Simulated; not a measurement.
## Image-sensor pixel with a pinned photodiode, signal and noise: effect of the thickness of that layer

A buried n layer between a heavily doped p+ surface layer and a p layer is emptied into a floating diffusion, read through a source follower with correlated double sampling (reset noise cancelled). One-dimensional abrupt junctions; no blooming, lag or crosstalk.

With k = 1 + Nn/Np, the two depletion regions meet at depth x = a sqrt(k)/(1 + sqrt(k)) from the p+ side; pinning voltage Vp = q Nn x^2/(2 eps0 eps_r) - Vb. Electrons in the diode at zero bias: Nn A [a - x0 (1 + 1/sqrt(k))], x0 = sqrt(2 eps0 eps_r Vb/(q Nn)). Floating-diffusion limit Cf dV/q; full well FW is the smaller of the two; conversion gain CG = q As/Cf; read noise in electrons vn/CG. QE = (1 - Rf)[exp(-al x1) - exp(-al x2)]. ni = sqrt(Nc Nv) exp(-Eg/(2 Vt)), Eg in volts; dark rates ni Wd A/tg (generation) and Jd ni^2 A (diffusion). Signal S = QE Ph; variance = S + dark rate x ti + (vn/CG)^2 + (pr S)^2; SNR = 20 log10(S/noise); dynamic range 20 log10(FW/noise at S = 0).

Values chosen for this exercise; material values close to those of silicon: temperature T = 293 K; band gap Eg = 1.13 eV; relative permittivity of the semiconductor eps_r = 11.7; conduction-band density of states at T Nc = 2.66e19 cm^-3; valence-band density of states at T Nv = 2.51e19 cm^-3; photodiode area A = 1.1 um^2; doping of the buried n layer Nn = 1.3e17 cm^-3; doping of the p layer below Np = 1.3e16 cm^-3; built-in voltage Vb = 0.8 V; floating-diffusion capacitance Cf = 0.81 fF; usable swing of the floating diffusion dV = 0.6 V; source-follower gain As = 0.86; read noise at the output vn = 120 uV; absorption coefficient (light near 650 nm) al = 0.268 1/um; optical loss before the silicon Rf = 0.15; dead layer x1 = 0.04 um; depth of collection x2 = 2.5 um; generation lifetime tg = 0.037 s; depleted depth Wd = 0.6 um; diffusion dark flux per ni^2 Jd = 1.2e6 x 1e-20 cm^4/s; gain non-uniformity pr = 0.5 %; exposure ti = 5 ms; photons on the photodiode per exposure Ph = 110.

Constants: q = 1.602176634e-19 C, kB = 1.380649e-23 J/K, Vt = kB T/q, eps0 = 8.8541878128e-14 F/cm where lengths are in cm. Results are converted to the units shown.

The same in every row: FW (electrons) = 3033; read noise (electrons) = 0.7054; QE = 0.4060; dark rate (electrons/s) = 0.09139; SNR (dB) = 16.45; dynamic range (dB) = 72.67.

Effect of the thickness of that layer:
```
a (nm)  Vp (V)
140     0.3632
160     0.7193
180      1.123
200      1.574
230      2.339
250      2.909
280      3.853
```

What does the table show?

As a goes from 140 to 280 nm, the SNR stays at 16.4 dB and the dynamic range stays at 72.7 dB. Vp rises from 0.363 to 3.85 V and FW stays at 3030 electrons. For a = 230, 250, 280 Vp passes 2 V, too high to empty the diode fully into a floating diffusion at usual supplies.

Computed by a small program: `OMP_NUM_THREADS=1 python calculate.py 2630052 2630053 out.jsonl`, one thread of a shared Intel Xeon 2.30GHz, about 0.01 s for the whole run.
